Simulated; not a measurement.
Interface traps by the conductance method, a continuum of levels: sensitivity to the trap density.

MOS capacitor on an n-type substrate; psi is the band bending, negative in depletion; only majority carriers are counted. The traps exchange electrons with the conduction band; their admittance lies in parallel with Cd, and that pair in series with Cox and Rs. w = 2 pi f.

At the peak frequency, f = 262.54 Hz. Cox = 3.9 eps0/EOT, LD = sqrt(eps0 eps_r Vt/(q Nd)), u = psi/Vt, Cd = (eps0 eps_r/(sqrt(2) LD)) |exp(u) - 1|/sqrt(exp(u) - u - 1); ns = Nd exp(u); tau = 1/(sn vth ns), Cit = q Dit (Dit per eV). With x = w tau: Gp/w = Cit ln(1 + x^2)/(2 x), Cp = Cd + Cit arctan(x)/x. Z = Rs + 1/(i w Cox) + 1/(Gp + i w Cp); the bridge reads 1/Z = Gm + i w Cm. Ignoring Rs: Gp/w = w Cox^2 Gm/[Gm^2 + w^2 (Cox - Cm)^2].

Values chosen for this exercise; band and dielectric values close to those of silicon:
```
symbol    value      unit                              meaning
T           300         K                          temperature
eps_r      11.5                          relative permittivity
Nd       1.2e16     cm^-3                        donor density
EOT         3.7        nm           equivalent oxide thickness
ps       -0.249         V                     band bending psi
sn      4.6e-17      cm^2  capture cross-section for electrons
vth       2.3e7      cm/s                     thermal velocity
Rs            0  ohm cm^2         series resistance times area
```

Constants: q = 1.602176634e-19 C, kB = 1.380649e-23 J/K, Vt = kB T/q, eps0 = 8.8541878128e-14 F/cm where lengths are in cm. Results are converted to the units shown.

Sensitivity to the trap density:
```
Dit (cm^-2 eV^-1)	Cit/Cox	Gp/w (nF/cm^2)	Cm (nF/cm^2)	Gm/w (nF/cm^2)
2.1e9	3.605e-4	0.1354	62.00	0.1180
5.5e9	9.442e-4	0.3546	62.27	0.3088
1.5e10	0.002575	0.9670	63.00	0.8409
3.9e10	0.006695	2.514	64.87	2.177
1.1e11	0.01888	7.091	70.36	6.063
2.8e11	0.04807	18.05	83.36	14.97
7.6e11	0.1305	48.99	118.9	37.38
2e12	0.3433	128.9	202.6	79.97
```

What does the table show?

Gp/w is proportional to Dit, while the reading Gm/w rises from 0.118 to 80.0 nF/cm^2, as Dit^(1.00) between the first two rows and Dit^(0.79) between the last two.

Numbers from a small program (`OMP_NUM_THREADS=1 python calculate.py 2030010 2030011 out.jsonl`; about 0.01 s on one thread of a shared Intel Xeon 2.30GHz).
